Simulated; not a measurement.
Worked calculation: photoconductance decay in a wafer: bulk and surface recombination modes, and iron detection by pair splitting. Computed by a small Python program that keeps every step. Command: `OMP_NUM_THREADS=1 python calculate.py 3113874 3113875 out.jsonl pcd walk`. One thread of a shared host (Intel(R) Xeon(R) Processor @ 2.30GHz), about 0.01 s of CPU time with the checks. Intermediate numbers are printed to about 6 digits and carried at full precision; extremes and crossings named in words are read from the listed rows.

Both faces of the wafer have the same S; injection is low and all coefficients are constant. x runs from -W/2 to W/2.

Inputs (values chosen for the exercise, modelled on p-type silicon):
```
quantity                                   value         unit
thickness W                                  150   micrometre
diffusivity D                               22.7       cm^2/s
bulk lifetime tau_b without iron             180  microsecond
surface recombination velocity S             110         cm/s
absorption coefficient alpha                 850         1/cm
iron density [Fe]                        8.9e+10       1/cm^3
electron cross section of Fe_i           5.4e-15         cm^2
effective electron cross section of FeB  4.6e-16         cm^2
thermal velocity v_th                    1.1e+07         cm/s
boron density N_A                        1.7e+16       1/cm^3
storage temperature T                        298            K
```

Constants: k_B = 8.617333262e-05 eV/K.

## Newton steps for the first mode

h = S W/(2 D). Solve f(b) = b sin b - h cos b = 0 from b = (pi/2) sqrt(h/(h + pi^2/4)), with f'(b) = (1 + h) sin b + b cos b; four steps.

h = 0.0363436

Steps:
```
step         b  residual f(b)
0     0.189251   -9.20666e-05
1     0.189493    5.74008e-08
2     0.189493              0
3     0.189493              0
4     0.189493              0
```

## Decay rates of the even modes

Even modes cos(a x) obey b tan b = S W/(2 D) with b = a W/2, odd modes sin(a x) obey -b cot b = S W/(2 D); each decays at the rate 1/tau_b + D a^2.

The first four even modes: b, surface rate and decay time:
```
n      b_n  surface rate D a^2 (1/s)  decay time (microsecond)
0  0.18949               1.44907e+04               4.98846e+01
1  3.15312               4.01221e+06               2.48894e-01
2  6.28896               1.59611e+07               6.26307e-02
3  9.42863               3.58757e+07               2.78697e-02
```

## Effective lifetime

tau_eff is the decay time of the first mode. The surface time is 1/(D a^2) of that mode; shortcuts for it are W/(2 S), W^2/(pi^2 D) and their sum, whose error is sum/surface time - 1.

tau_eff = 49.8846 microsecond

surface time = 69.0098 microsecond

W/(2 S) = 68.1818 microsecond

W^2/(pi^2 D) = 1.00428 microsecond

error of the sum = 0.255485 %

tau_eff/tau_b = 0.277137

The surfaces are slow against diffusion, so W/(2 S) is the larger part. tau_eff is only 0.28 of tau_b, so it understates the bulk lifetime.

## Weights of the modes

Light from one face makes n(x, 0) proportional to exp(-alpha (x + W/2)). Only even modes carry the thickness average: weight c_n = [sin b/b] int n cos(a x) dx / (int cos^2(a x) dx x mean n), with int exp(-alpha (x + W/2)) cos(a x) dx = [alpha cos b (1 - E) + a sin b (1 + E)]/(alpha^2 + a^2), E = exp(-alpha W), and int cos^2 = W/2 + sin(2 b)/(2 a).

weights c_0 to c_5: 0.992729  0.005885  0.000936  0.000258  0.000095  0.000042

## The decay curve

Mean density = sum_n c_n exp(-t/tau_n) over 60 modes; the local decay time is -1/(d ln n/dt).

Decay:
```
t / (W^2/(pi^2 D))  t (microsecond)  mean density/start  local decay time (microsecond)
0.02                        0.02009            0.998596                         16.7784
0.05                        0.05021            0.997007                         20.8969
0.10                        0.10043            0.994859                         25.5594
0.20                        0.20086            0.991404                         31.9986
0.50                        0.50214            0.983569                         43.0433
1.00                        1.00428            0.973047                         48.8427
2.00                        2.00857            0.953553                         49.8654
```

The local decay time goes from 16.8 to 49.9 microsecond against tau_eff = 49.9. Early on higher modes speed the decay, so a fit must start late.

## Iron from pair splitting

Low-injection rates add: 1/tau = 1/tau_eff + v_th sigma [Fe], with sigma of FeB before and of Fe_i after the pairs are split; [Fe] = C (1/tau_after - 1/tau_before), C = 1/(v_th (sigma_i - sigma_FeB)); a 1 % change needs about [Fe] = 0.01 C/tau_eff. The value for FeB is an effective one that includes re-emission from its level.

lifetime with pairs = 48.7886 microsecond

lifetime after splitting = 39.4744 microsecond

factor C = 1.84026e+13 microsecond/cm^3

drop of the lifetime = 19.0909 %

[Fe] for a 1 % change at this tau_eff = 3.68904e+09 1/cm^3

The other recombination paths cancel in the difference of rates, but they set how large the change is: 19 % is easy to see.

## Pairs form again

Association time tau_a = 5.7e5 (T/N_A) exp(0.66 eV/(k_B T)) s with T in K and N_A in 1/cm^3 (an empirical form); the unpaired share is exp(-t/tau_a).

tau_a = 24.1777 min

time until 5 % have paired = 74.4094 s

time until 99 % have paired = 1.85571 h

Checks made by the program: Newton steps against bracketing (relative difference below 1e-10); sum of 400 weights (relative difference 2e-10).
